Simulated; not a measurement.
Comparisons within one model: six-band k.p model of the valence band of a wurtzite crystal. A value that a table varies takes the place of the one given here.

At k = 0: E1 = D1c + D2c + Te + Le (pure HH); E2, E3 = Le + u +/- sqrt(u^2 + 2 D3c^2), u = (D1c - D2c + Te)/2, D1c = Dcr, D2c = D3c = Dso/3. The weight of LH in state 2 is fL = (E2 - Le)^2/((E2 - Le)^2 + 2 D3c^2). Relative strengths of transitions to the conduction band: for E perpendicular to c (TE) 1/2, fL/2, (1 - fL)/2; for E along c (TM) 0, 1 - fL, fL, with one momentum element for both directions.

Strain of a c-plane layer: exx = eyy = e_par, ezz = -2 (C13/C33) e_par; Le = D1 ezz + D2 (exx + eyy), Te = D3 ezz + D4 (exx + eyy).

Conduction edge: Ec = (top of the unstrained valence band) + Eg + (a1 + D1) ezz + (a2 + D2)(exx + eyy).
Constants: kB = 8.617333262e-05 eV/K.

Values chosen for the exercise (near those of AlGaN; not measured data): Dcr = -0.0723 eV (crystal-field splitting); Dso = 0.0182 eV (spin-orbit splitting); Eg = 4.826 eV (direct gap at Gamma from the top of the unstrained valence band); a1 = -4.24 eV (gap potential along c); a2 = -11.46 eV (gap potential in the plane); D1 = -10.37 eV; D2 = 6.33 eV; D3 = 8.14 eV; D4 = -3.93 eV; C13 = 108 GPa; C33 = 398 GPa; T = 200 K (temperature); e_par = -0.005 (exx = eyy of a c-plane layer).

## Strain and the order of the valence edges

Edges from the unstrained top. Degree of polarisation (TE - TM)/(TE + TM), each state weighted by exp(E/kT) alone (equal densities of states).

Results:

| e_par (%) | E1 (meV) | E2 (meV) | E3 (meV) | fL | lowest transition (eV) | polarisation |
|---|---|---|---|---|---|---|
| -0.80 | -115.2 | -124.2 | -150.4 | 0.878 | 4.9599 | 0.610 |
| -0.60 | -103.2 | -104.1 | -121.9 | 0.368 | 4.9432 | 0.038 |
| -0.40 | -91.2 | -71.7 | -105.7 | 0.069 | 4.9071 | -0.565 |
| -0.20 | -79.2 | -36.2 | -92.7 | 0.024 | 4.8668 | -0.864 |
| 0.00 | -67.2 | 0.0 | -80.2 | 0.012 | 4.8260 | -0.959 |
| 0.20 | -55.1 | 36.4 | -68.0 | 0.007 | 4.7850 | -0.986 |
| 0.40 | -43.1 | 72.8 | -55.8 | 0.004 | 4.7439 | -0.994 |
| 0.60 | -31.1 | 109.3 | -43.7 | 0.003 | 4.7027 | -0.996 |
| 0.80 | -19.1 | 145.8 | -31.6 | 0.002 | 4.6616 | -0.998 |

E1 = E2 requires Dcr + Te = 0, which here falls at e_par = -0.59 %, inside the sweep: state 1 is on top for smaller e_par and state 2 beyond. The polarisation goes from +0.61 to -1.00 and changes sign between -0.60 and -0.40 %; the lowest transition moves by -186 meV per 1 % on average.

## Crystal field against spin-orbit coupling

No strain; Dcr is varied.

Results:

| Dcr (meV) | Dcr/Dso | E1 (meV) | E2 (meV) | E3 (meV) | E1 - E2 (meV) | E1 - E3 (meV) | fL |
|---|---|---|---|---|---|---|---|
| -48.5 | -2.66 | -42.4 | 1.3 | -55.9 | -43.8 | 13.5 | 0.023 |
| -24.3 | -1.34 | -18.2 | 2.3 | -32.6 | -20.5 | 14.4 | 0.065 |
| -12.1 | -0.66 | -6.0 | 3.4 | -21.6 | -9.4 | 15.5 | 0.137 |
| -6.1 | -0.34 | 0.0 | 4.4 | -16.6 | -4.5 | 16.6 | 0.211 |
| 0.0 | 0.00 | 6.1 | 6.1 | -12.1 | 0.0 | 18.2 | 0.333 |
| 6.1 | 0.34 | 12.2 | 8.6 | -8.6 | 3.6 | 20.7 | 0.501 |
| 12.1 | 0.66 | 18.2 | 12.1 | -6.1 | 6.1 | 24.2 | 0.666 |
| 24.3 | 1.34 | 30.4 | 21.6 | -3.4 | 8.7 | 33.8 | 0.864 |
| 48.5 | 2.66 | 54.6 | 44.1 | -1.7 | 10.5 | 56.2 | 0.964 |

At Dcr = 0 the cubic pattern returns: E1 = E2, E3 lies Dso = 18.2 meV lower and fL = 0.333 (1/3). For large positive Dcr, E1 - E2 tends to 2 Dso/3 = 12.1 meV (last row 10.5) and state 2 turns LH-like; for negative Dcr state 2 rises to the top and turns CH-like (98 % in the first row). In every row the two splittings add up to Dcr + Dso and multiply to (2/3) Dcr Dso.

## What each parameter does

Splittings at k = 0 under the strain, fL and the lowest transition. Each row changes one parameter from the base and keeps the others.

Results:

| case | E1 - E2 (meV) | E1 - E3 (meV) | fL | lowest transition (eV) |
|---|---|---|---|---|
| base | -8.43 | 15.71 | 0.1483 | 4.9264 |
| D4 = -4.716 eV | -2.14 | 17.29 | 0.2654 | 4.9249 |
| C33 = 477.6 GPa | -11.62 | 15.23 | 0.1154 | 4.9288 |
| e_par = -0.004 | -19.45 | 14.46 | 0.0687 | 4.9071 |
| D1 = -8.296 eV | -8.43 | 15.71 | 0.1483 | 4.9264 |
| C13 = 129.6 GPa | -4.78 | 16.49 | 0.2047 | 4.9234 |
| Dso = 0.01456 eV | -8.63 | 12.28 | 0.1229 | 4.9271 |
| D2 = 7.596 eV | -8.43 | 15.71 | 0.1483 | 4.9264 |
| a2 = -13.752 eV | -8.43 | 15.71 | 0.1483 | 4.9494 |

The largest shifts from the base row, up to three for each result and ties (the steps differ in size, so this ranks the rows, not the parameters). E1 - E2 (meV): e_par -11.03, D4 +6.28, C13 +3.65; unchanged at the printed digits by D1, D2 and a2. E1 - E3 (meV): Dso -3.44, D4 +1.58, e_par -1.25; unchanged at the printed digits by D1, D2 and a2. fL: D4 +0.1170, e_par -0.0796, C13 +0.0563; unchanged at the printed digits by D1, D2 and a2. lowest transition (eV): a2 +0.0229, e_par -0.0194, C13 -0.0031; unchanged at the printed digits by D1 and D2. D1 and D2 shift all valence edges and the conduction edge alike, so they drop out of splittings and transitions.

Run: a small program, `OMP_NUM_THREADS=1 python calculate.py 1051089 1051090 out.jsonl`; Intel(R) Xeon(R) Processor @ 2.30GHz, one thread, shared host; about 0.01 s of CPU time with all checks.
